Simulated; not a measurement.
# Image-sensor pixel with a pinned photodiode, signal and noise: what changes with what

A buried n layer between a heavily doped p+ surface layer and a p layer is emptied into a floating diffusion, read through a source follower with correlated double sampling (reset noise cancelled). One-dimensional abrupt junctions; no blooming, lag or crosstalk.

Values chosen for this exercise; material values close to those of silicon: temperature T = 300 K; band gap Eg = 1.1 eV; relative permittivity of the semiconductor eps_r = 11.6; conduction-band density of states at T Nc = 2.83e19 cm^-3; valence-band density of states at T Nv = 2.65e19 cm^-3; photodiode area A = 0.4 um^2; doping of the buried n layer Nn = 8.7e16 cm^-3; thickness of that layer a = 220 nm; doping of the p layer below Np = 1.2e16 cm^-3; built-in voltage Vb = 0.8 V; floating-diffusion capacitance Cf = 1.4 fF; usable swing of the floating diffusion dV = 0.8 V; source-follower gain As = 0.87; read noise at the output vn = 150 uV; absorption coefficient (light near 650 nm) al = 0.269 1/um; optical loss before the silicon Rf = 0.28; dead layer x1 = 0.09 um; depth of collection x2 = 6 um; generation lifetime tg = 0.014 s; depleted depth Wd = 1 um; diffusion dark flux per ni^2 Jd = 1.2e7 x 1e-20 cm^4/s; gain non-uniformity pr = 1.1 %; exposure ti = 1 ms; photons on the photodiode per exposure Ph = 29.

Constants: q = 1.602176634e-19 C, kB = 1.380649e-23 J/K, Vt = kB T/q, eps0 = 8.8541878128e-14 F/cm where lengths are in cm. Results are converted to the units shown.

Each table varies one quantity; the others keep the values above.

## Signal-to-noise ratio against light level

conversion gain CG = q As/Cf; read noise in electrons vn/CG. QE = (1 - Rf)[exp(-al x1) - exp(-al x2)]. ni = sqrt(Nc Nv) exp(-Eg/(2 Vt)), Eg in volts; dark rates ni Wd A/tg (generation) and Jd ni^2 A (diffusion). Signal S = QE Ph; variance = S + dark rate x ti + (vn/CG)^2 + (pr S)^2; SNR = 20 log10(S/noise). The slope is d ln(S/noise)/d ln S.

Result of one run:
```
Ph   S (electrons)  noise (electrons)  SNR (dB)   slope
230          128.7              11.53     20.95  0.5010
```

What becomes of these results when the photons on the photodiode per exposure Ph is changed from 230 to 1.8, all else the same?

Result of the changed run:
```
Ph   S (electrons)  noise (electrons)  SNR (dB)   slope
1.8          1.007              1.810    -5.095  0.8463
```

The whole series:
```
Ph    S (electrons)  noise (electrons)  SNR (dB)   slope
1.8           1.007              1.810    -5.095  0.8463
4.7           2.629              2.214     1.495  0.7316
13            7.273              3.090     7.434  0.6185
33            18.46              4.558     12.15  0.5537
88            49.23              7.197     16.70  0.5191
230           128.7              11.53     20.95  0.5010
620           346.8              19.07     25.20  0.4831
1600          895.1              31.53     29.06  0.4524
4400           2462              56.54     32.78  0.3857
```

The SNR rises from -5.09 to 32.8 dB, and the slope falls from 0.846 to 0.386: 1 where read and dark noise rule, 1/2 for photon shot noise, 0 at the ceiling 1/pr = 39.2 dB. Shot noise equals the noise floor at S = 2.27 electrons and the non-uniformity at S = 8260.

## Effect of the depth of collection

With k = 1 + Nn/Np, the two depletion regions meet at depth x = a sqrt(k)/(1 + sqrt(k)) from the p+ side; pinning voltage Vp = q Nn x^2/(2 eps0 eps_r) - Vb. Electrons in the diode at zero bias: Nn A [a - x0 (1 + 1/sqrt(k))], x0 = sqrt(2 eps0 eps_r Vb/(q Nn)). Floating-diffusion limit Cf dV/q; full well FW is the smaller of the two; conversion gain CG = q As/Cf; read noise in electrons vn/CG. Signal S = QE Ph; variance = S + dark rate x ti + (vn/CG)^2 + (pr S)^2; SNR = 20 log10(S/noise); dynamic range 20 log10(FW/noise at S = 0).

The same in every row: Vp (V) = 1.007; FW (electrons) = 2562; read noise (electrons) = 1.507; dark rate (electrons/s) = 0.5701; dynamic range (dB) = 64.61.

Results:
```
x2 (um)      QE  SNR (dB)
0.8      0.1222     3.343
1.3      0.1953     6.064
2        0.2824     8.066
3.2      0.3983     9.842
8        0.6191     12.02
13       0.6810     12.47
20       0.6995     12.60
```

Estimate the missing row, x2 = 5 um.

Computed row:
```
x2 (um)      QE  SNR (dB)
5        0.5152     11.12
```

With this row back in the table: As x2 goes from 0.8 to 20 um, the SNR rises from 3.34 to 12.6 dB and the dynamic range stays at 64.6 dB. QE rises from 0.122 to 0.699; the absorption length is 3.72 um.

## Effect of the absorption coefficient

Same model as above.

The same in every row: Vp (V) = 1.007; FW (electrons) = 2562; read noise (electrons) = 1.507; dark rate (electrons/s) = 0.5701; dynamic range (dB) = 64.61.

Effect of the absorption coefficient:
```
al (1/um)       QE  SNR (dB)
0.01       0.04128    -3.837
0.027       0.1059     2.470
0.074       0.2534     7.489
0.2         0.4903     10.88
0.55        0.6587     12.31
1.5         0.6290     12.09
4.1         0.4978     10.95
11          0.2675     7.780
30         0.04839    -2.708
```

As al goes from 0.01 to 30 1/um, the SNR goes from -3.84 through a maximum of 12.3 (at al = 0.55 1/um among the rows listed) to -2.71 dB and the dynamic range stays at 64.6 dB. QE goes from 0.0413 through a maximum of 0.659 (at al = 0.55 1/um among the rows listed) to 0.0484: weakly absorbed light passes through, strongly absorbed light dies in the dead layer.

Numbers from a small program (`OMP_NUM_THREADS=1 python calculate.py 2630062 2630063 out.jsonl`; about 0.01 s on one thread of a shared Intel Xeon 2.30GHz).
